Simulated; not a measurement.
# Leg parameters from the data-sheet maxima

Question. A cooler leg with hot side Th reaches dT,max = Z Tc^2/2, Tc = Th - dT,max, Z = S^2/(R K), at the current S Tc/R and the voltage S Th. Find S, R, Z and K.

Values chosen for this exercise: hot-side temperature Th = 310 K.

dT,max = 19.882961 K
current at dT,max = 1.8082752 A
voltage at dT,max = 44.02 mV

Answer. S = V/Th, R = S Tc/I, Z = 2 dT,max/Tc^2 and K = S^2/(R Z).

S = 142 uV/K
R = 22.8 mohm
Z = 0.472 x 1e-3 1/K
K = 1.87 mW/K

Computed by a small program: `OMP_NUM_THREADS=1 python calculate.py 2800018 2800019 out.jsonl`, one thread of a shared Intel Xeon 2.30GHz, about 0.01 s for the whole run.
